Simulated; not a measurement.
## Interface traps by the conductance method, a continuum of levels: admittance against frequency

MOS capacitor on an n-type substrate; psi is the band bending, negative in depletion; only majority carriers are counted. The traps exchange electrons with the conduction band; their admittance lies in parallel with Cd, and that pair in series with Cox and Rs. w = 2 pi f.

Cox = 3.9 eps0/EOT, LD = sqrt(eps0 eps_r Vt/(q Nd)), u = psi/Vt, Cd = (eps0 eps_r/(sqrt(2) LD)) |exp(u) - 1|/sqrt(exp(u) - u - 1); ns = Nd exp(u); tau = 1/(sn vth ns), Cit = q Dit (Dit per eV). With x = w tau: Gp/w = Cit ln(1 + x^2)/(2 x), Cp = Cd + Cit arctan(x)/x. Z = Rs + 1/(i w Cox) + 1/(Gp + i w Cp); the bridge reads 1/Z = Gm + i w Cm. Ignoring Rs: Gp/w = w Cox^2 Gm/[Gm^2 + w^2 (Cox - Cm)^2].

Inputs (values chosen for the exercise); band and dielectric values close to those of silicon:
```
symbol    value         unit                              meaning
T           300            K                          temperature
eps_r      11.6                             relative permittivity
Nd         2e17        cm^-3                        donor density
EOT          14           nm           equivalent oxide thickness
ps       -0.257            V                     band bending psi
sn      1.3e-15         cm^2  capture cross-section for electrons
vth       2.3e7         cm/s                     thermal velocity
Dit      2.5e12  cm^-2 eV^-1               interface trap density
Rs            0     ohm cm^2         series resistance times area
```

Constants: q = 1.602176634e-19 C, kB = 1.380649e-23 J/K, Vt = kB T/q, eps0 = 8.8541878128e-14 F/cm where lengths are in cm. Results are converted to the units shown.

Results:

| f (Hz) | x | Gp/w (nF/cm^2) | Cp (nF/cm^2) | Cm (nF/cm^2) | Gm/w (nF/cm^2) | extracted Gp/w (nF/cm^2) |
|---|---|---|---|---|---|---|
| 940 | 0.02051 | 4.107 | 667.3 | 180.1 | 0.2991 | 4.107 |
| 2100 | 0.04583 | 9.168 | 667.1 | 180.1 | 0.6680 | 9.168 |
| 4900 | 0.1069 | 21.29 | 665.8 | 180.0 | 1.555 | 21.29 |
| 11000 | 0.2400 | 46.74 | 659.9 | 179.7 | 3.451 | 46.74 |
| 26000 | 0.5674 | 98.51 | 631.1 | 178.2 | 7.681 | 98.51 |
| 58000 | 1.266 | 151.3 | 552.3 | 173.1 | 13.92 | 151.3 |
| 1.3e5 | 2.837 | 155.5 | 440.7 | 162.5 | 19.05 | 155.5 |
| 6.9e5 | 15.06 | 72.20 | 306.8 | 138.6 | 14.10 | 72.20 |
| 1.6e6 | 34.91 | 40.76 | 284.5 | 132.8 | 8.739 | 40.76 |
| 3.6e6 | 78.56 | 22.25 | 274.7 | 130.2 | 4.970 | 22.25 |

Estimate the missing row, f = 3e5 Hz.

Computed row:

| f (Hz) | x | Gp/w (nF/cm^2) | Cp (nF/cm^2) | Cm (nF/cm^2) | Gm/w (nF/cm^2) | extracted Gp/w (nF/cm^2) |
|---|---|---|---|---|---|---|
| 3e5 | 6.547 | 115.7 | 353.6 | 148.9 | 18.83 | 115.7 |

With this row back in the table: Gp/w goes from 4.11 through a maximum of 155 (at f = 1.3e5 Hz among the rows listed) to 22.3 nF/cm^2; the exact peak is 161 nF/cm^2 at 90700 Hz. Cp falls from 667 towards Cd = 267 nF/cm^2 as the traps cease to follow. Among the rows the measured Gm/w is largest at 1.3e5 Hz.

Computed by a small program: `OMP_NUM_THREADS=1 python calculate.py 2030101 2030102 out.jsonl`, one thread of a shared Intel Xeon 2.30GHz, about 0.02 s for the whole run.
